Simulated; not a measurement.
Changing the HCl per H2 in the feed y_h: gas equilibrium in the Si-H-Cl system over solid silicon: deposition, etching and selectivity. Computed by a small Python program. Command: `OMP_NUM_THREADS=1 python calculate.py 3016997 3016998 out.jsonl sicl sweep`. One thread of a shared host (Intel(R) Xeon(R) Processor @ 2.30GHz), about 0.4 s of CPU time with the checks.

Ideal gas over pure silicon; species H2, HCl, SiCl4, SiHCl3, SiH2Cl2, SiCl2; Cl2 and SiH4 are negligible. Pressures in bar.

Inputs (values chosen for the exercise, modelled on the Si-H-Cl system): temperature T = 970 K; pressure p = 0.01 bar; source per H2 in the feed y_s = 0.0069; start: log10 p(HCl)/bar = -2; largest number of steps = 60.

Silicon source: SiHCl3.

dH of formation from Si, H2, Cl2 (kJ/mol): HCl -94.17, SiCl4 -662.9, SiHCl3 -500, SiH2Cl2 -326, SiCl2 -170.7

dS of formation (J/(mol K)): HCl 6.05, SiCl4 -128, SiHCl3 -101, SiH2Cl2 -89.7, SiCl2 35.3

Constants: R = 8.314462618 J/(mol K).

Method:
- Per H2: Cl = 3 y_s + y_h, H = 2 + 1 y_s + y_h, Si = y_s. Cl/H is conserved; Si/Cl is not.
- K_i = exp[-(dH_i - T dS_i)/(R T)]. Eliminating Cl2 with HCl, a species SiH_a Cl_c has p = K_i K_HCl^(-c) p(HCl)^c p(H2)^((a - c)/2) =: Q_i p(HCl)^c p(H2)^((a - c)/2).
- Two unknowns: for a trial p(HCl), p(H2) follows from the sum of pressures = p; the residual is r = log10[(sum c p)/(2 p(H2) + sum a p)] - log10(Cl/H), the sums running over all species with c chlorine and a hydrogen atoms, HCl included.
- Newton steps in log10 p(HCl) with a backward difference of 1e-6; where no p(H2) fits (a dash) the trial is lowered by 0.5 and later steps stay below it, by halving; the larger root for p(H2) is taken; stop at |r| < 1e-10.
- (Si/Cl) in equilibrium = sum of silicon species/(sum c p). Yield = 1 - (Si/Cl)eq/(Si/Cl)feed: positive for deposition, negative for etching. The feed is at the boundary when y_s/(Cl per H2) equals the equilibrium ratio.

One run for each value:
```
HCl per H2 in the feed y_h  equilibrium yield  Si/Cl in equilibrium  Si/Cl in the feed  share of chlorine as HCl
0.0014                                  0.425               0.17940            0.31222                   0.39603
0.0027                                  0.380               0.18290            0.29487                   0.38279
0.0052                                  0.291               0.18886            0.26641                   0.36011
0.0100                                  0.119               0.19809            0.22476                   0.32448
0.0200                                 -0.247               0.21141            0.16953                   0.27185
0.0380                                 -0.917               0.22533            0.11755                   0.21484
0.0730                                 -2.237               0.23837            0.07364                   0.15835
0.1400                                 -4.783               0.24832            0.04294                   0.11144
0.2800                                -10.116               0.25506            0.02295                   0.07505
```

Over the rows, equilibrium yield falls from 0.425 to -10.1; Si/Cl in equilibrium rises from 0.179 to 0.255 (exponent d ln y / d ln x 0.029 between the first rows and 0.039 between the last); Si/Cl in the feed falls from 0.312 to 0.0229 (exponent d ln y / d ln x -0.087 between the first rows and -0.90 between the last). Added HCl lowers Si/Cl of the feed, which meets that of the equilibrium between y_h = 0.010 and 0.020, the boundary between growth and etching.

Caution (all rows): at this temperature surface kinetics limit the rate, and the equilibrium yield only bounds the size of the real one.
